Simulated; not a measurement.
Silicon, its oxide and volatile SiO: active and passive oxidation, oxide removal in vacuum and hydrogen: one step, computed by a small program.

Ideal gases, pure solids, standard pressure 1e5 Pa; N_Si = 49.9 atoms/nm^3, N_ox = 22.1 SiO2/nm^3, masses SiO 44.085 u and O2 31.998 u.

Task: Removing the oxide in this ambient. At the Si/SiO2 contact p_eq(SiO) = 1e5 Pa x exp[-(dH - T dS)/(2 R T)]. The net loss of SiO is the evaporation flux alpha p_eq/sqrt(2 pi M k_B T) in series with diffusion, D(SiO) p_eq/(delta k_B T) with D(SiO) = ratio x D0 (T/273)^1.75 (1e5/p), less the oxidant supply, p_ox/p_c times that diffusion flux; time = 2 N_ox d/flux; none if the net flux is not positive (shown as 0).

Inputs (values chosen for the exercise, modelled on the Si-O-H system): temperature T = 1020 K; total pressure p = 5000 Pa; gas diffusivity of the oxidant at 273 K and 1e5 Pa = 0.75 cm^2/s; diffusivity ratio D(SiO)/D(oxidant) = 0.64; boundary layer delta = 1.5 cm.

Ambient: H2O in hydrogen.

p_eq(SiO) = 1.667982e-04 Pa

evaporation flux = 0.006631926 1/(nm^2 s)

p_ox/p_c = 4683.804

Constants: k_B = 1.380649e-23 J/K.

Give: net flux of SiO; bake time.

Result:

net flux of SiO = 0 1/(nm^2 s)

bake time = 0 s

The oxide cannot be removed at this T. Caution: real oxides go by voids that nucleate and spread, which takes longer than uniform thinning.
